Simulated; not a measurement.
Changing the temperature T: gas equilibrium in the Si-H-Cl system over solid silicon: deposition, etching and selectivity. Computed by a small Python program. Command: `OMP_NUM_THREADS=1 python calculate.py 3023179 3023180 out.jsonl sicl sweep`. One thread of a shared host (Intel(R) Xeon(R) Processor @ 2.30GHz), about 0.5 s of CPU time with the checks.

Ideal gas over pure silicon; species H2, HCl, SiCl4, SiHCl3, SiH2Cl2, SiCl2; Cl2 and SiH4 are negligible. Pressures in bar.

Inputs (values chosen for the exercise, modelled on the Si-H-Cl system):

| quantity | value | unit |
|---|---|---|
| pressure p | 1 | bar |
| source per H2 in the feed y_s | 0.032 | - |
| HCl per H2 in the feed y_h | 0.051 | - |
| start: log10 p(HCl)/bar | -1.5 | - |
| largest number of steps | 60 | - |

Silicon source: SiCl4.

dH of formation from Si, H2, Cl2 (kJ/mol): HCl -94.41, SiCl4 -662.4, SiHCl3 -495.2, SiH2Cl2 -324.6, SiCl2 -171.9

dS of formation (J/(mol K)): HCl 6.18, SiCl4 -129, SiHCl3 -106, SiH2Cl2 -92.3, SiCl2 36

Constants: R = 8.314462618 J/(mol K).

Method:
- Per H2: Cl = 4 y_s + y_h, H = 2 + y_h, Si = y_s. Cl/H is conserved; Si/Cl is not.
- K_i = exp[-(dH_i - T dS_i)/(R T)]. Eliminating Cl2 with HCl, a species SiH_a Cl_c has p = K_i K_HCl^(-c) p(HCl)^c p(H2)^((a - c)/2) =: Q_i p(HCl)^c p(H2)^((a - c)/2).
- Two unknowns: for a trial p(HCl), p(H2) follows from the sum of pressures = p; the residual is r = log10[(sum c p)/(2 p(H2) + sum a p)] - log10(Cl/H), the sums running over all species with c chlorine and a hydrogen atoms, HCl included.
- Newton steps in log10 p(HCl) with a backward difference of 1e-6; where no p(H2) fits (a dash) the trial is lowered by 0.5 and later steps stay below it, by halving; the larger root for p(H2) is taken; stop at |r| < 1e-10.
- (Si/Cl) in equilibrium = sum of silicon species/(sum c p). Yield = 1 - (Si/Cl)eq/(Si/Cl)feed: positive for deposition, negative for etching. The feed is at the boundary when y_s/(Cl per H2) equals the equilibrium ratio.

One run for each value:

| temperature T (K) | equilibrium yield | Si/Cl in equilibrium | share of chlorine as HCl |
|---|---|---|---|
| 950 | -0.54169 | 0.27561 | 0.02903 |
| 1030 | -0.50364 | 0.26881 | 0.05778 |
| 1110 | -0.44561 | 0.25843 | 0.10324 |
| 1190 | -0.37309 | 0.24547 | 0.16810 |
| 1280 | -0.29613 | 0.23171 | 0.26240 |
| 1360 | -0.26036 | 0.22532 | 0.35435 |
| 1440 | -0.26871 | 0.22681 | 0.43340 |
| 1520 | -0.30264 | 0.23287 | 0.48138 |
| 1600 | -0.33784 | 0.23917 | 0.49971 |

What does the table show?

Over the rows, equilibrium yield goes from -0.542 through a maximum among these rows, -0.260 at 1360, to -0.338; Si/Cl in equilibrium goes from 0.276 through a minimum among these rows, 0.225 at 1360, to 0.239; share of chlorine as HCl rises from 0.0290 to 0.500 (exponent d ln y / d ln x 8.5 between the first rows and 0.73 between the last).

Caution (rows 950, 1030, 1110): at this temperature surface kinetics limit the rate, and the equilibrium yield only bounds the size of the real one.

Extremes, crossings and ranges named in words are read from the listed rows.
